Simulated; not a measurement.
Low-temperature mobility of a two-dimensional electron gas with static screening: one step, computed by a small program. Command: `OMP_NUM_THREADS=1 python calculate.py 3012956 3012957 out.jsonl twodeg walk`. One thread of a shared host (Intel(R) Xeon(R) Processor @ 2.30GHz), about 0.01 s of CPU time with the checks.

One subband is filled, the gas is degenerate and scatters at the Fermi circle; one permittivity serves on both sides of the interface. All formulas are in SI units, masses times m_0. Piezoelectric and polar phonons are left out, and n_s is taken as set by a gate, independent of N_i.

Task: The integrands at a few angles. Form factors of a sheet of zero thickness: G(q) = 1, P(q) = exp(-q d). Dielectric function eps(q) = 1 + q_TF G(q)/q, with q = 2 k_F sin(theta/2). Roughness: <|U|^2> = (e F)^2 S(q), S = pi Delta^2 Lambda^2 exp(-q^2 Lambda^2/4). Remote charges: <|U|^2> = N_i [e^2 P(q)/(2 eps eps_0 q)]^2. The last two columns are (m/(pi hbar^3)) <|U|^2>/eps(q)^2.

Inputs (values chosen for the exercise, modelled on a ZnO heterojunction):
```
quantity                                        value    unit
in-plane mass m                                 0.303     m_0
permittivity eps                                 8.16       -
roughness height Delta                           0.69      nm
correlation length Lambda                           5      nm
remote charge density N_i                     2.7e+10  1/cm^2
distance d of the charges from the interface       44      nm
```

Wave function: ideal sheet. Roughness spectrum: Gaussian.

k_F = 0.2141664 1/nm

q_TF = 1.403400 1/nm

effective field F = 0.09668475 MV/cm

Constants: m_0 = 9.1093837015e-31 kg; hbar = 1.054571817e-34 J s; e = 1.602176634e-19 C; eps_0 = 8.8541878128e-12 F/m.

Give: Integrands (1e9/(s rad)).

Result:

Integrands (1e9/(s rad)):
```
theta (degrees)  q (1/nm)  G  eps(q)  roughness  remote charges
5                  0.0187  1   76.11        1.2       6.097e+01
15                 0.0559  1   26.10        9.7       2.188e+00
30                 0.1109  1   13.66       33.4       1.613e-02
60                 0.2142  1    7.55       88.5       1.593e-06
90                 0.3029  1    5.63      119.4       5.829e-10
135                0.3957  1    4.55      122.2       1.483e-13
180                0.4283  1    4.28      116.8       8.115e-15
```
